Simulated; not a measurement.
# Capacitances from the charging energies

Question. A double dot with total capacitances C1, C2 and mutual capacitance Cm has EC1 = q^2 C2/(C1 C2 - Cm^2), EC2 = q^2 C1/(C1 C2 - Cm^2), ECm = q^2 Cm/(C1 C2 - Cm^2). Find C1, C2 and Cm.

Constants: q = 1.602176634e-19 C. Results are converted to the units shown.

EC1, EC2 and ECm (meV): [4.1059586, 4.1375429, 0.34742727]

Answer. The capacitance matrix is q^2 times the inverse of the energy matrix.

C1 = 39.30 aF
C2 = 39.00 aF
Cm = 3.300 aF

A small program, `OMP_NUM_THREADS=1 python calculate.py 2470010 2470011 out.jsonl`; Intel Xeon 2.30GHz, shared host, one thread, about 0.01 s.
